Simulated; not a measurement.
Inside a calculation. Model: thermodynamics of metal silicides: hull, first phase, silicon consumed, nucleation and stability against SiO2. Computed by a small Python program that keeps every step. Command: `OMP_NUM_THREADS=1 python calculate.py 3022458 3022459 out.jsonl silphase walk`. One thread of a shared host (Intel(R) Xeon(R) Processor @ 2.30GHz), about 0.01 s of CPU time with the checks. Intermediate numbers are printed to about 6 digits and carried at full precision; extremes and crossings named in words are read from the listed rows.

Entropies of formation of the solids are neglected, so heats stand for free energies. Si fractions: M2Si 0.3333, MSi 0.5000, MSi2 0.6667.

Inputs (values chosen for the exercise, for a model metal):
```
quantity                                      value          unit
heat of formation of M2Si                     -42.1  kJ/mol atoms
heat of formation of MSi                      -52.3  kJ/mol atoms
heat of formation of MSi2                     -23.5  kJ/mol atoms
molar volume of M                              9.09      cm^3/mol
molar volume of Si                            12.06      cm^3/mol
Si fraction x_e at the lowest liquidus         0.55             -
metal thickness t                                33            nm
silicon available t_Si                           73            nm
dG of SiO2 at 900 K per mole of O2             -750        kJ/mol
dG of the oxide of M at 900 K per mole of O2   71.9        kJ/mol
```

Phases: M2Si, MSi, MSi2.

volumes of the three phases per mole of M (cm^3/mol): 12.9  18.4  27.7

resistivities of the three phases (microohm cm): 68  30  37

## Which phases are stable

A phase is stable if it lies below every straight line between a phase on its left and one on its right (M and Si at zero). Distance = its heat less the lowest such line, negative for a stable phase.

distance to the lowest tie line (kJ/mol atoms): M2Si -7.2333, MSi -19.5000, MSi2 11.3667

Unstable against decomposition into neighbours: MSi2.

## First phase

Effective heat of formation: at the interface the mixture has the Si fraction x_e; the limiting element scales the heat, H_eff = H x_e/x if x_e < x, H (1 - x_e)/(1 - x) otherwise. The rule names the most negative as the first phase; its restriction to congruently melting phases is left out here.

H_eff (kJ/mol atoms): M2Si -28.4175, MSi -47.0700, MSi2 -19.3875

most negative H_eff = -47.07 kJ/mol atoms

The rule picks MSi, ahead of M2Si by 18.7 kJ/mol. The rule is empirical and ignores nucleation barriers.

## Thickness, silicon consumed, volume change, sheet resistance

Per phase M_a Si_b, for ample silicon (not limited to t_Si): silicide thickness = t V/V_M; silicon consumed = t (b/a) V_Si/V_M; net volume change = V/(V_M + (b/a) V_Si) - 1; the top surface lies (silicide thickness - silicon consumed) above the old interface; sheet resistance = resistivity/thickness.

Films:
```
phase  thickness (nm)  Si consumed (nm)  volume change (%)  top above old interface (nm)  sheet resistance (ohm)
M2Si           46.832           21.8911           -14.6825                       24.9406                 14.5201
MSi            66.799           43.7822           -13.0024                       23.0165                  4.4911
MSi2          100.561           87.5644           -16.5914                       12.9967                  3.6794
```

silicon consumed by MSi = 43.7822 nm

sheet resistance of MSi = 4.49111 ohm

For a given sheet resistance the silicon consumed goes as resistivity x (b/a)/V: M2Si 2.64, MSi 1.63, MSi2 2.67. It is least for MSi, which matters on shallow junctions and thin silicon. All three reactions shrink the total volume.

## End state on a thin silicon layer

Overall Si fraction x0 = (t_Si/V_Si)/(t_Si/V_Si + t/V_M). In equilibrium the two stable phases that bracket x0 share the atoms by the lever rule.

overall Si fraction x0 = 0.625095

End state: MSi + Si

share of atoms in the Si-richer phase = 0.250191

## Metal on SiO2

Per mole of O2: M + SiO2 -> oxide of M + (1/b) M_a Si_b has dG = G(oxide of M) - G(SiO2) + ((a + b)/b) H for each silicide; without silicide the last term is absent.

dG without silicide = 821.9 kJ/mol O2

dG with silicide (kJ/mol O2): M2Si 695.60, MSi 717.30, MSi2 786.65

lowest dG = 695.6 kJ/mol O2

The metal is stable on SiO2 (a tie line joins them), which helps in self-aligned silicide steps; adhesion to the oxide is then often poor.

## First phase against the interface composition

The formulas are those given above.

H_eff (kJ/mol atoms):
```
x_e       M2Si      MSi     MSi2  first phase
0.10  -12.6300  -10.460   -3.525         M2Si
0.20  -25.2600  -20.920   -7.050         M2Si
0.30  -37.8900  -31.380  -10.575         M2Si
0.36  -40.4160  -37.656  -12.690         M2Si
0.42  -36.6270  -43.932  -14.805          MSi
0.48  -32.8380  -50.208  -16.920          MSi
0.54  -29.0490  -48.116  -19.035          MSi
0.60  -25.2600  -41.840  -21.150          MSi
0.66  -21.4710  -35.564  -23.265          MSi
0.75  -15.7875  -26.150  -17.625          MSi
```

Each phase is a triangle with its apex at its own composition. In order of x_e the first phase is M2Si, then MSi. On either side of all three the ranking is that of H/x (Si-poor) or H/(1 - x) (Si-rich).

Checks made by the program: conservation of silicon atoms (relative difference below 1e-10).
